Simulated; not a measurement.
# Changing the hold time t

Model: transient enhanced diffusion after implantation: plus-n interstitials, dissolving clusters and loss to the surface. Computed by a small Python program. Command: `OMP_NUM_THREADS=1 python calculate.py 3011511 3011512 out.jsonl ted sweep`. One thread of a shared host (Intel(R) Xeon(R) Processor @ 2.30GHz), about 0.01 s of CPU time with the checks.

The implant leaves n Q interstitials in clusters at depth R_p. While clusters last they hold the free interstitials at a supersaturation S = C_I/C_I*; interstitials drain to the surface, and the part f_I of the dopant diffusion that uses interstitials speeds up in proportion to S.

Inputs (values chosen for the exercise, modelled on indium in silicon): dopant prefactor D0 = 0.933 cm^2/s; dopant activation energy E = 3.61 eV; interstitial share f_I of the diffusion = 0.8; prefactor of D_I C_I* = 1.1e+26 1/(cm s); activation energy of D_I C_I* = 4.95 eV; prefactor S0 of the supersaturation = 5.3e-05; energy E_S of the supersaturation = 1.73 eV; implant dose Q = 2.1e+14 1/cm^2; interstitials kept per ion n = 1.2; depth of the damage R_p = 7.3 nm; surface recombination length L_s = 16 nm; starting width of the dopant profile sigma_0 = 23 nm; anneal (peak) temperature T = 725 C.

Anneal: isothermal.

Constants: k_B = 8.617333262e-05 eV/K.

Method:
- D* = D0 exp(-E/(k_B T)); D_I C_I* = P0 exp(-E_I/(k_B T)); S = 1 + S0 exp(E_S/(k_B T)); flux to the surface J = D_I C_I* (S - 1)/(R_p + L_s); D/D* = f_I S + (1 - f_I)/S, taking vacancies as depleted to 1/S. 1 nm = 1e-7 cm.
- Temperatures in kelvin are T(C) + 273.15.
- Isothermal: T is constant for the time t. Integrate dN/dt = -J while N > 0 from N = n Q, and d(Dt)/dt = D* (D/D*) while N > 0, D* afterwards; sigma^2 = sigma_0^2 + 2 (Dt).

One run for each value; columns: (1) hold time t (s); (2) budget (Dt) with the transient (cm^2); (3) final width sigma (nm); (4) width without the transient (nm); (5) share of interstitials left:
```
(1)          (2)    (3)    (4)     (5)
0.1    1.273e-15  23.01  23.00  0.9999
0.4    5.093e-15  23.02  23.00  0.9998
2      2.547e-14  23.11  23.00  0.9989
7      8.913e-14  23.38  23.00  0.9962
30     3.820e-13  24.60  23.00  0.9836
100    1.273e-12  27.99  23.00  0.9452
400    5.093e-12  39.34  23.00  0.7808
2000   2.324e-11  71.95  23.00  0.0000
7000   2.324e-11  71.95  23.02  0.0000
30000  2.325e-11  71.97  23.07  0.0000
```

Over the rows, budget (Dt) with the transient (cm^2) rises from 1.27e-15 to 2.33e-11 (exponent d ln y / d ln x 1.0 between the first rows and 3.8e-4 between the last); final width sigma (nm) rises from 23.0 to 72.0; width without the transient (nm) rises from 23.00 to 23.07. At the low end the exponent of budget (Dt) with the transient is 1.00, close to 1: the rate is constant over this span. At the high end the exponent of budget (Dt) with the transient is 0.00, close to 0: the transient is over and equilibrium diffusion adds little.

Caution (all rows): at doses this high heavy ions amorphise the silicon, boron forms immobile clusters with interstitials, and loops may form; each changes the number of interstitials released. Caution (all rows): a constant S is a simplification: real clusters ripen, so S falls during the anneal; extrinsic diffusion, dopant clustering and the effect of the surface on the dopant profile are ignored.
